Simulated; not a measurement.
Inside a calculation. Model: p-channel MOS with a buried SiGe layer: buried and surface channels.

Computed by a small program: `OMP_NUM_THREADS=1 python calculate.py 2042008 2042009 out.jsonl`, one thread of a shared Intel Xeon 2.30GHz, about 0.02 s for the whole run. Printed values are rounded.

Gate, insulator, undoped silicon cap (tc), undoped SiGe layer (tw), n-type body with full ionisation. One permittivity for all semiconductor layers. u is the upward band bending at the top of the SiGe layer, where the buried holes p2 sit as a sheet; the surface holes p1 sit at the insulator. Each sheet is one two-dimensional band: p = D Vt ln(1 + exp(eta)), D = m m0 q/(pi hbar^2). E0 = Eg - Vt ln(Nc/Nd) is the height of the Fermi level above the valence edge in the neutral body. Cox = eps0 eox/tox.

Inputs (values chosen for the exercise); band and dielectric values close to those of silicon: temperature T = 250 K; band gap Eg = 1.12 eV; relative permittivity eps_r = 11.9; conduction-band density of states at T Nc = 2.15e19 cm^-3; relative permittivity of the gate insulator (close to aluminium oxide) eox = 9.14; insulator thickness tox = 6.8 nm; donor density of the body below the channel Nd = 3.8e16 cm^-3; flat-band voltage Vfb = 0.5 V; germanium fraction of the buried layer x = 0.28; valence-band offset per unit of x kv = 0.76 eV; silicon cap thickness tc = 3.9 nm; thickness of the SiGe layer tw = 4.2 nm; density-of-states mass of holes at the surface m1 = 0.59 m0; density-of-states mass of holes in the SiGe m2 = 0.22 m0; hole mobility at the surface u1 = 52 cm^2/(V s); hole mobility in the SiGe u2 = 270 cm^2/(V s); quantisation energy, taken equal in both channels Eq = 0.05 eV; gate voltage Vg = -1.21 V.

Constants: q = 1.602176634e-19 C, kB = 1.380649e-23 J/K, hbar = 1.054571817e-34 J s, m0 = 9.1093837015e-31 kg, Vt = kB T/q, eps0 = 8.8541878128e-14 F/cm where lengths are in cm. Results are converted to the units shown.

Range of the model: Fixed quantisation energies and sheet charges are rough: real levels rise with the field, and thin caps let the two channels merge.

## Starting value

u = 0.82 V.

u at the start = 0.82 V

## Iteration 1: new u

Depletion below the SiGe: u - Vt = q Nd W^2/(2 eps0 eps_r) + q Nd W tw/(eps0 eps_r); N_dep = Nd W; eta2 = (u + kv x - Eq - E0)/Vt; us = u + q (N_dep + p2) tc/(eps0 eps_r); eta1 = (us - Eq - E0)/Vt; Vg = Vfb - us - q (N_dep + p1 + p2)/Cox. Newton step u(new) = u - (Vg(u) - Vg)/s, s = dVg/du by central differences over 1e-6 V.

W = 162.0953 nm
N_dep = 6.159623e11 cm^-2
p2 = 1.342525e12 cm^-2
us = 0.9361449 V
p1 = 5.768248e10 cm^-2
Vg(u) = -0.7075709 V
s = -11.18165
u after iteration 1 = 0.8649334 V

## Iteration 2: new u

As before.

W = 166.7076 nm
N_dep = 6.334887e11 cm^-2
p2 = 4.307897e12 cm^-2
us = 1.157974 V
p1 = 3.070591e13 cm^-2
Vg(u) = -5.456977 V
s = -210.5175
u after iteration 2 = 0.8447594 V

## Iteration 3: new u

As before.

W = 164.6524 nm
N_dep = 6.256790e11 cm^-2
p2 = 2.774927e12 cm^-2
us = 1.046427 V
p1 = 5.516162e12 cm^-2
Vg(u) = -1.746843 V
s = -124.5214
u after iteration 3 = 0.8404481 V

## Course of the iteration

Stop when the step is below 1e-10 V, or after 40 iterations.

Course of the iteration:
```
iteration	u before the step (V)	step (V)
1	0.82	0.0449
2	0.8649334	-0.0202
3	0.8447594	-4.31e-3
4	0.8404481	-1.25e-3
5	0.8392004	-1.10e-4
6	0.8390908	-7.94e-7
7	0.8390901	-4.14e-11
```

Converged in 7 iterations.

## Hole sheets and mean mobility

converged u = 0.8390901 V

Depletion below the SiGe: u - Vt = q Nd W^2/(2 eps0 eps_r) + q Nd W tw/(eps0 eps_r); N_dep = Nd W; eta2 = (u + kv x - Eq - E0)/Vt; us = u + q (N_dep + p2) tc/(eps0 eps_r); eta1 = (us - Eq - E0)/Vt; Vg = Vfb - us - q (N_dep + p1 + p2)/Cox. Share p2/(p1 + p2); mean mobility (u1 p1 + u2 p2)/(p1 + p2); field in the cap q (N_dep + p2)/(eps0 eps_r).

p2 = 2.395467e12 cm^-2
p1 = 2.120372e12 cm^-2
share in the SiGe = 53.04588 %
mean mobility = 167.6400 cm^2/(V s)
field in the cap = 0.4590588 MV/cm
drop across the cap = 0.1790329 V

The drop across the cap is 0.841 of the offset kv x = 0.213 eV, so the surface is the shallower well for holes.
